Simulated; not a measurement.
Changing the activity of metal 1 in an alloy: Ellingham lines: oxide stability, oxygen pressures, gas ratios and reactions at interfaces. Computed by a small Python program. Command: `OMP_NUM_THREADS=1 python calculate.py 3012237 3012238 out.jsonl elling sweep`. One thread of a shared host (Intel(R) Xeon(R) Processor @ 2.30GHz), about 0.01 s of CPU time with the checks.

dG = dH - T dS with constant dH and dS, pure solids at unit activity unless said otherwise, pressures in bar. The gas reaction is 2 H2 + O2 -> 2 H2O. Melting, changes of phase, lower oxides and carbides, which would bend or add lines, are left out.

Inputs (values chosen for the exercise, modelled on Cu2O (oxide 1) and HfO2 (oxide 2)): dH of oxide 1 = -337.8 kJ/mol O2; dS of oxide 1 = -141 J/(mol K); dH of oxide 2 = -1147 kJ/mol O2; dS of oxide 2 = -191 J/(mol K); metal atoms per O2 in oxide 1, n = 4; temperature T = 1075 K.

Reactions per mole of O2: 4 Cu + O2 -> oxide 1; Hf + O2 -> oxide 2.

Constants: R = 8.314462618 J/(mol K).

Method. dG = dH - T dS; metal and oxide coexist at log10 p(O2) = dG/(R T ln 10). Metal 2 + oxide 1 -> metal 1 + oxide 2 has dG_x = dG_2 - dG_1 per mole of O2 moved. With metal 1 dissolved at activity a the reaction gains n R T ln a; it is at equilibrium for log10 a* = -dG_x/(n R T ln 10). The lines cross at T_x = (dH_2 - dH_1)/(dS_2 - dS_1).

One run for each value:
```
activity of metal 1 in an alloy  dG_x at the activity a (kJ/mol O2)  dG_x, pure metals (kJ/mol O2)
1.00e-08                                                    -1414.0                        -755.45
1.00e-07                                                    -1331.7                        -755.45
1.00e-06                                                    -1249.4                        -755.45
1.00e-05                                                    -1167.1                        -755.45
1.00e-04                                                    -1084.7                        -755.45
1.00e-03                                                    -1002.4                        -755.45
1.00e-02                                                     -920.1                        -755.45
1.00e-01                                                     -837.8                        -755.45
1.00e+00                                                     -755.5                        -755.45
```

Over the rows, dG_x at the activity a (kJ/mol O2) rises from -1410 to -755; dG_x, pure metals (kJ/mol O2) does not change. dG_x falls by n R T ln 10 = 82.32 kJ for each decade of dilution; it is negative already for the pure metal.

Extremes, crossings and ranges named in words are read from the listed rows.
